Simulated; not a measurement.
Inside a calculation. Method: Pariser-Parr-Pople SCF with singles CI, for the molecule O=Cc1cccc(=O)cc1 (SMILES; centres numbered as the heavy atoms are written). Computed by a small Python program that keeps every step. Settings: charge = 0, gamma = Ohno, start = huckel, damping = 0, iteration cap = 62, excitations kept = 4. Command: `OMP_NUM_THREADS=1 python calculate.py 29330 29331 out.jsonl` (the two numbers bound the seeds that draw the settings). One thread of a shared host (Intel(R) Xeon(R) Processor @ 2.60GHz), about 0.01 s of CPU time with the checks. Later iterations appear only in the table of the cycle.

## PPP integrals

Centres (angstrom, eV; a flat drawing with bonds scaled to 1.40 angstrom):
```
centre          x          y  core charge z          W   gamma_rr
1O       3.310000  -0.968000              1  17.700000  15.200000
2C       2.613000   0.246000              1  11.160000  11.130000
3C       1.213000   0.249000              1  11.160000  11.130000
4C       0.608000   1.512000              1  11.160000  11.130000
5C      -0.756000   1.827000              1  11.160000  11.130000
6C      -1.853000   0.956000              1  11.160000  11.130000
7C      -1.856000  -0.444000              1  11.160000  11.130000
8O      -3.118000  -1.048000              1  17.700000  15.200000
9C      -0.763000  -1.319000              1  11.160000  11.130000
10C      0.602000  -1.011000              1  11.160000  11.130000
```

Resonance integrals (eV):
```
i    j       beta
1    2  -2.510000
2    3  -2.390000
3    4  -2.390000
4    5  -2.390000
5    6  -2.390000
6    7  -2.390000
7    8  -2.510000
7    9  -2.390000
9   10  -2.390000
10   3  -2.390000
```

Ohno: gamma = 14.399645/sqrt(R^2 + a^2), a = 2 x 14.399645/(gamma_rr + gamma_ss); H_rr = -W_r - sum_(s != r) z_s gamma_rs; H_rs = beta for bonds.

repulsion gamma_rs (eV):
```
            1O         2C         3C         4C         5C         6C         7C         8O
1O   15.200000   8.105610   5.413684   3.762436   2.849279   2.563420   2.713608   2.216037
2C    8.105610  11.130000   7.553853   5.330783   3.654737   3.061462   3.061545   2.409492
3C    5.413684   7.553853  11.130000   7.552621   5.078085   4.232620   4.232838   3.095722
4C    3.762436   5.330783   7.552621  11.130000   7.554152   5.078523   4.233163   3.095944
5C    2.849279   3.654737   5.078085   7.554152  11.130000   7.551732   5.077960   3.712898
6C    2.563420   3.061462   4.232620   5.078523   7.551732  11.130000   7.553853   5.516903
7C    2.713608   3.061545   4.232838   4.233163   5.077960   7.553853  11.130000   8.108366
8O    2.216037   2.409492   3.095722   3.095944   3.712898   5.516903   8.108366  15.200000
9C    3.402651   3.655104   5.079299   4.233718   4.233139   5.079133   7.553577   5.515597
10C   4.929919   5.330275   7.552905   5.078552   4.232948   4.233368   5.079282   3.713503

            9C        10C
1O    3.402651   4.929919
2C    3.655104   5.330275
3C    5.079299   7.552905
4C    4.233718   5.078552
5C    4.233139   4.232948
6C    5.079133   4.233368
7C    7.553577   5.079282
8O    5.515597   3.713503
9C   11.130000   7.555849
10C   7.555849  11.130000
```

core matrix H (eV):
```
             1O          2C          3C          4C          5C          6C          7C          8O
1O   -53.656644   -2.510000    0.000000    0.000000    0.000000    0.000000    0.000000    0.000000
2C    -2.510000  -53.322861   -2.390000    0.000000    0.000000    0.000000    0.000000    0.000000
3C     0.000000   -2.390000  -60.951627   -2.390000    0.000000    0.000000    0.000000    0.000000
4C     0.000000    0.000000   -2.390000  -57.079891   -2.390000    0.000000    0.000000    0.000000
5C     0.000000    0.000000    0.000000   -2.390000  -55.104930   -2.390000    0.000000    0.000000
6C     0.000000    0.000000    0.000000    0.000000   -2.390000  -56.031013   -2.390000    0.000000
7C     0.000000    0.000000    0.000000    0.000000    0.000000   -2.390000  -58.774192   -2.510000
8O     0.000000    0.000000    0.000000    0.000000    0.000000    0.000000   -2.510000  -55.084462
9C     0.000000    0.000000    0.000000    0.000000    0.000000    0.000000   -2.390000    0.000000
10C    0.000000    0.000000   -2.390000    0.000000    0.000000    0.000000    0.000000    0.000000

             9C         10C
1O     0.000000    0.000000
2C     0.000000    0.000000
3C     0.000000   -2.390000
4C     0.000000    0.000000
5C     0.000000    0.000000
6C     0.000000    0.000000
7C    -2.390000    0.000000
8O     0.000000    0.000000
9C   -57.468069   -2.390000
10C   -2.390000  -58.866602
```

## Starting guess

pi electrons, sum of z_r less the charge = 10

Orbitals of the Hueckel matrix of the beta values.

P at the start:
```
            1O         2C         3C         4C         5C         6C         7C         8O
1O    0.979131   0.895452   0.025960  -0.308727  -0.028584   0.227059   0.042596  -0.163781
2C    0.895452   1.003850   0.425539  -0.002498  -0.077764   0.013342   0.019672   0.042596
3C    0.025960   0.425539   0.966056   0.672003   0.040863  -0.296552  -0.079234   0.192663
4C   -0.308727  -0.002498   0.672003   0.955125   0.558289   0.055812  -0.100625   0.186636
5C   -0.028584  -0.077764   0.040863   0.558289   0.970074   0.754216   0.033779  -0.298340
6C    0.227059   0.013342  -0.296552   0.055812   0.754216   0.948041   0.447426  -0.151161
7C    0.042596   0.019672  -0.079234  -0.100625   0.033779   0.447426   0.981490   0.768231
8O   -0.163781   0.042596   0.192663   0.186636  -0.298340  -0.151161   0.768231   1.274376
9C   -0.034396  -0.092576   0.047762  -0.297273  -0.094095   0.225979   0.433996  -0.156430
10C  -0.139820  -0.008032   0.479803   0.054292  -0.105073  -0.107524   0.034501  -0.312444

            9C        10C
1O   -0.034396  -0.139820
2C   -0.092576  -0.008032
3C    0.047762   0.479803
4C   -0.297273   0.054292
5C   -0.094095  -0.105073
6C    0.225979  -0.107524
7C    0.433996   0.034501
8O   -0.156430  -0.312444
9C    0.954297   0.790418
10C   0.790418   0.967558
```

## Iteration 1: Fock matrix

F_rr = H_rr + P_rr gamma_rr / 2 + sum_(s != r) P_ss gamma_rs; F_rs = H_rs - P_rs gamma_rs / 2; E = tr P (H + F) / 2 + core repulsion sum_(r<s) z_r z_s gamma_rs.

F (eV):
```
             1O         2C         3C         4C         5C         6C         7C         8O
1O   -10.556100  -6.139092  -0.070271   0.580783   0.040722  -0.291024  -0.057794   0.181472
2C    -6.139092  -6.242327  -3.997229   0.006659   0.142104  -0.020423  -0.030113  -0.051317
3C    -0.070271  -3.997229  -6.284724  -4.927693  -0.103753   0.627595   0.167692  -0.298216
4C     0.580783   0.006659  -4.927693  -6.236176  -4.498700  -0.141721   0.212981  -0.288907
5C     0.040722   0.142104  -0.103753  -4.498700  -6.116717  -5.237818  -0.085764   0.553854
6C    -0.291024  -0.020423   0.627595  -0.141721  -5.237818  -5.519001  -4.079894   0.416971
7C    -0.057794  -0.030113   0.167692   0.212981  -0.085764  -4.079894  -4.906200  -5.624549
8O     0.181472  -0.051317  -0.298216  -0.288907   0.553854   0.416971  -5.624549  -9.216118
9C     0.058518   0.169187  -0.121300   0.629286   0.199159  -0.573888  -4.029113   0.431403
10C    0.344650   0.021406  -4.201954  -0.137863   0.222385   0.227595  -0.087619   0.580131

            9C        10C
1O    0.058518   0.344650
2C    0.169187   0.021406
3C   -0.121300  -4.201954
4C    0.629286  -0.137863
5C    0.199159   0.222385
6C   -0.573888   0.227595
7C   -4.029113  -0.087619
8O    0.431403   0.580131
9C   -5.530847  -5.376141
10C  -5.376141  -6.109250
```

pi energy = -143.599966 eV

## Iteration 1: orbitals and new P

Diagonalise F (the basis is taken as orthonormal) and form P = 2 sum c c over the lowest orbitals.

orbital energies (eV): [-16.078445, -14.967087, -13.459804, -12.467785, -10.166607, -3.313803, -1.656944, -0.414434, 2.615527, 3.191919]

P after iteration 1:
```
            1O         2C         3C         4C         5C         6C         7C         8O
1O    1.340228   0.869775  -0.021237  -0.256940  -0.009981   0.170569   0.057791  -0.102111
2C    0.869775   0.729490   0.376411   0.105288  -0.046264  -0.071613  -0.019459   0.067584
3C   -0.021237   0.376411   0.981910   0.699729   0.036109  -0.304190  -0.115480   0.158318
4C   -0.256940   0.105288   0.699729   0.916226   0.545585   0.087035  -0.115792   0.127217
5C   -0.009981  -0.046264   0.036109   0.545585   0.961598   0.771307   0.107924  -0.248147
6C    0.170569  -0.071613  -0.304190   0.087035   0.771307   0.901825   0.424372  -0.122217
7C    0.057791  -0.019459  -0.115480  -0.115792   0.107924   0.424372   0.803580   0.739702
8O   -0.102111   0.067584   0.158318   0.127217  -0.248147  -0.122217   0.739702   1.480290
9C   -0.009301  -0.055935   0.041590  -0.301352  -0.080838   0.246420   0.423073  -0.144626
10C  -0.134987   0.046924   0.483684   0.024778  -0.150480  -0.073257   0.114315  -0.261703

            9C        10C
1O   -0.009301  -0.134987
2C   -0.055935   0.046924
3C    0.041590   0.483684
4C   -0.301352   0.024778
5C   -0.080838  -0.150480
6C    0.246420  -0.073257
7C    0.423073   0.114315
8O   -0.144626  -0.261703
9C    0.935342   0.795548
10C   0.795548   0.949510
```

## Iteration 2: Fock matrix

As before.

F (eV):
```
             1O         2C         3C         4C         5C         6C         7C         8O
1O   -10.418707  -6.035026   0.057486   0.483360   0.014219  -0.218620  -0.078411   0.113141
2C    -6.035026  -5.316317  -3.811677  -0.280635   0.084542   0.109621   0.029787  -0.081422
3C     0.057486  -3.811677  -7.194764  -5.032396  -0.091682   0.643760   0.244403  -0.245054
4C     0.483360  -0.280635  -5.032396  -7.023134  -4.450716  -0.221004   0.245083  -0.196928
5C     0.014219   0.084542  -0.091682  -4.450716  -6.995612  -5.302353  -0.274016   0.460672
6C    -0.218620   0.109621   0.643760  -0.221004  -5.302353  -6.265529  -3.992821   0.337130
7C    -0.078411   0.029787   0.244403   0.245083  -0.274016  -3.992821  -4.811296  -5.508888
8O     0.113141  -0.081422  -0.245054  -0.196928   0.460672   0.337130  -5.508888  -9.483958
9C     0.015824   0.102224  -0.105623   0.637919   0.171099  -0.625800  -3.987859   0.398848
10C    0.332737  -0.125059  -4.216609  -0.062917   0.318487   0.155062  -0.290320   0.485917

            9C        10C
1O    0.015824   0.332737
2C    0.102224  -0.125059
3C   -0.105623  -4.216609
4C    0.637919  -0.062917
5C    0.171099   0.318487
6C   -0.625800   0.155062
7C   -3.987859  -0.290320
8O    0.398848   0.485917
9C   -6.109728  -5.395520
10C  -5.395520  -6.483477
```

pi energy = -145.168145 eV

## Iteration 2: orbitals and new P

As before.

orbital energies (eV): [-16.366134, -14.987366, -13.718111, -13.083480, -10.596775, -3.431901, -2.022529, -0.536186, 1.968470, 2.671488]

P after iteration 2:
```
            1O         2C         3C         4C         5C         6C         7C         8O
1O    1.403994   0.858175  -0.026855  -0.231993  -0.004952   0.146023   0.049787  -0.078297
2C    0.858175   0.663466   0.349925   0.114443  -0.038739  -0.071923  -0.020600   0.055730
3C   -0.026855   0.349925   1.009926   0.717816   0.018225  -0.309834  -0.111595   0.141983
4C   -0.231993   0.114443   0.717816   0.920578   0.532576   0.084012  -0.113774   0.115677
5C   -0.004952  -0.038739   0.018225   0.532576   0.973829   0.784311   0.116670  -0.233758
6C    0.146023  -0.071923  -0.309834   0.084012   0.784311   0.893933   0.405128  -0.108007
7C    0.049787  -0.020600  -0.111595  -0.113774   0.116670   0.405128   0.753040   0.739511
8O   -0.078297   0.055730   0.141983   0.115677  -0.233758  -0.108007   0.739511   1.512263
9C   -0.008547  -0.041997   0.044503  -0.307255  -0.072719   0.255539   0.410344  -0.141557
10C  -0.125515   0.052617   0.480157   0.009341  -0.158534  -0.054408   0.133081  -0.248167

            9C        10C
1O   -0.008547  -0.125515
2C   -0.041997   0.052617
3C    0.044503   0.480157
4C   -0.307255   0.009341
5C   -0.072719  -0.158534
6C    0.255539  -0.054408
7C    0.410344   0.133081
8O   -0.141557  -0.248167
9C    0.937085   0.799256
10C   0.799256   0.931887
```

## Iteration 3: Fock matrix

As before.

F (eV):
```
             1O         2C         3C         4C         5C         6C         7C         8O
1O   -10.433839  -5.988014   0.072691   0.436429   0.007054  -0.187159  -0.067552   0.086754
2C    -5.988014  -5.076777  -3.711642  -0.305036   0.070790   0.110095   0.031533  -0.067141
3C     0.072691  -3.711642  -7.370018  -5.100696  -0.046274   0.655705   0.236182  -0.219769
4C     0.436429  -0.305036  -5.100696  -7.044138  -4.401582  -0.213327   0.240813  -0.179065
5C     0.007054   0.070790  -0.046274  -4.401582  -7.076769  -5.351454  -0.296224   0.433960
6C    -0.187159   0.110095   0.655705  -0.213327  -5.351454  -6.386213  -3.920138   0.297932
7C    -0.067552   0.031533   0.236182   0.240813  -0.296224  -3.920138  -4.799252  -5.508112
8O     0.086754  -0.067141  -0.219769  -0.179065   0.433960   0.297932  -5.508112  -9.622298
9C     0.014542   0.076751  -0.113022   0.650416   0.153914  -0.648959  -3.939783   0.390386
10C    0.309389  -0.140231  -4.203289  -0.023720   0.335533   0.115165  -0.337977   0.460785

            9C        10C
1O    0.014542   0.309389
2C    0.076751  -0.140231
3C   -0.113022  -4.203289
4C    0.650416  -0.023720
5C    0.153914   0.335533
6C   -0.648959   0.115165
7C   -3.939783  -0.337977
8O    0.390386   0.460785
9C   -6.290536  -5.409528
10C  -5.409528  -6.491861
```

pi energy = -145.284455 eV

## Iteration 3: orbitals and new P

As before.

orbital energies (eV): [-16.401800, -14.978898, -13.735456, -13.156563, -10.713941, -3.440964, -2.071996, -0.537354, 1.915482, 2.529789]

P after iteration 3:
```
            1O         2C         3C         4C         5C         6C         7C         8O
1O    1.423299   0.854865  -0.029143  -0.222060  -0.004205   0.135877   0.045926  -0.069156
2C    0.854865   0.641214   0.337726   0.115044  -0.035610  -0.069174  -0.019938   0.049686
3C   -0.029143   0.337726   1.024987   0.727342   0.012731  -0.310016  -0.108699   0.135388
4C   -0.222060   0.115044   0.727342   0.916994   0.523037   0.084487  -0.111431   0.111190
5C   -0.004205  -0.035610   0.012731   0.523037   0.976639   0.792428   0.118053  -0.228110
6C    0.135877  -0.069174  -0.310016   0.084487   0.792428   0.894741   0.395221  -0.102903
7C    0.045926  -0.019938  -0.108699  -0.111431   0.118053   0.395221   0.736330   0.741842
8O   -0.069156   0.049686   0.135388   0.111190  -0.228110  -0.102903   0.741842   1.519754
9C   -0.008569  -0.036846   0.043853  -0.309866  -0.071170   0.255500   0.405086  -0.141999
10C  -0.120079   0.053928   0.476551   0.005941  -0.159567  -0.049137   0.138489  -0.242477

            9C        10C
1O   -0.008569  -0.120079
2C   -0.036846   0.053928
3C    0.043853   0.476551
4C   -0.309866   0.005941
5C   -0.071170  -0.159567
6C    0.255500  -0.049137
7C    0.405086   0.138489
8O   -0.141999  -0.242477
9C    0.946685   0.801987
10C   0.801987   0.919357
```

## Convergence

Stop when output and input P, before any damping, agree to 1e-7.

Course of the cycle:
```
iteration         E (eV)  largest |P(out) - P(in)|
1          -143.59996586                  3.61e-01
2          -145.16814514                  6.60e-02
3          -145.28445529                  2.23e-02
4          -145.30323489                  8.18e-03
5          -145.30764375                  4.74e-03
6          -145.30895699                  2.96e-03
7          -145.30941190                  1.83e-03
8          -145.30958428                  1.14e-03
9          -145.30965294                  7.17e-04
10         -145.30968101                  4.53e-04
11         -145.30969265                  2.88e-04
...                  ...                       ...
20         -145.30970100                  5.60e-06
21         -145.30970100                  3.63e-06
22         -145.30970100                  2.36e-06
23         -145.30970100                  1.53e-06
24         -145.30970100                  9.96e-07
25         -145.30970100                  6.47e-07
26         -145.30970100                  4.21e-07
27         -145.30970100                  2.73e-07
28         -145.30970100                  1.78e-07
29         -145.30970100                  1.15e-07
30         -145.30970100                  7.49e-08
```

Converged in 30 iterations.

## Converged orbitals

Charges are z - P_rr.

orbital energies (eV): [-16.409245, -14.966013, -13.739775, -13.176202, -10.790233, -3.420087, -2.064746, -0.534477, 1.884702, 2.488670]

coefficients:
```
          MO1        MO2        MO3        MO4        MO5        MO6        MO7        MO8
1O   0.255274   0.495794   0.449030  -0.404764  -0.201825  -0.298504   0.085960  -0.388462
2C   0.298310   0.390077   0.224041  -0.149576   0.019206   0.309188  -0.110515   0.631695
3C   0.492012   0.243521  -0.171612   0.301312   0.316332   0.406250  -0.055119  -0.102447
4C   0.403259   0.055617  -0.435153  -0.046671   0.309558  -0.459829  -0.335089  -0.201561
5C   0.322892  -0.194856  -0.404514  -0.382946  -0.195857  -0.226092   0.383326   0.398402
6C   0.260288  -0.334489  -0.117844  -0.355643  -0.357141   0.496959  -0.016899  -0.309716
7C   0.252835  -0.432264   0.324131  -0.071918   0.019636   0.093789  -0.432449  -0.107520
8O   0.165416  -0.396192   0.429982  -0.131762   0.610902  -0.107040   0.361681   0.076544
9C   0.260589  -0.213928   0.237266   0.379788  -0.411235  -0.347021  -0.306883   0.292609
10C  0.331584  -0.013916   0.074902   0.530022  -0.233227  -0.007267   0.553035  -0.203097

           MO9       MO10
1O    0.181137  -0.051197
2C   -0.404560   0.124079
3C    0.513541  -0.189785
4C   -0.426865   0.018921
5C    0.353688   0.165094
6C   -0.289203  -0.354447
7C    0.191267   0.628213
8O   -0.093805  -0.288605
9C    0.093035  -0.455855
10C  -0.307913   0.327063
```

pi charges: 1O -0.434344, 2C 0.371829, 3C -0.043369, 4C 0.093853, 5C 0.018265, 6C 0.104896, 7C 0.277207, 8O -0.519556, 9C 0.033359, 10C 0.097859

## Singles CI, singlets

Over the 4 single excitations with the smallest orbital gaps: A = (e_a - e_i) delta + 2 (ia|jb) - (ij|ab), with (pq|rs) = sum c_mp c_mq gamma_mn c_nr c_ns. f = 2/3 w |mu|^2 in atomic units, mu = sqrt2 sum c_ia sum_m c_mi c_ma R_m.

singlet CI matrix (eV), order 5>6, 5>7, 4>6, 5>8:
$$\begin{pmatrix}
3.342801 & -0.275611 & 0.128837 & 0.525622 \\
-0.275611 & 4.838579 & -0.606372 & 0.149665 \\
0.128837 & -0.606372 & 5.319358 & -0.140733 \\
0.525622 & 0.149665 & -0.140733 & 6.194464
\end{pmatrix}$$

singlet excitation energies (eV): [3.194096, 4.447104, 5.725244, 6.328759]

oscillator strengths: [0.262553, 0.208543, 1.614762, 0.135321]

## Singles CI, triplets

Over the 4 single excitations with the smallest orbital gaps: A = (e_a - e_i) delta - (ij|ab), with (pq|rs) = sum c_mp c_mq gamma_mn c_nr c_ns.

triplet CI matrix (eV), order 5>6, 5>7, 4>6, 5>8:
$$\begin{pmatrix}
2.122908 & 0.007491 & -0.321827 & 0.677923 \\
0.007491 & 2.733237 & 0.136557 & -0.155716 \\
-0.321827 & 0.136557 & 4.096060 & -0.206966 \\
0.677923 & -0.155716 & -0.206966 & 5.623708
\end{pmatrix}$$

triplet excitation energies (eV): [1.956094, 2.719219, 4.099535, 5.801065]
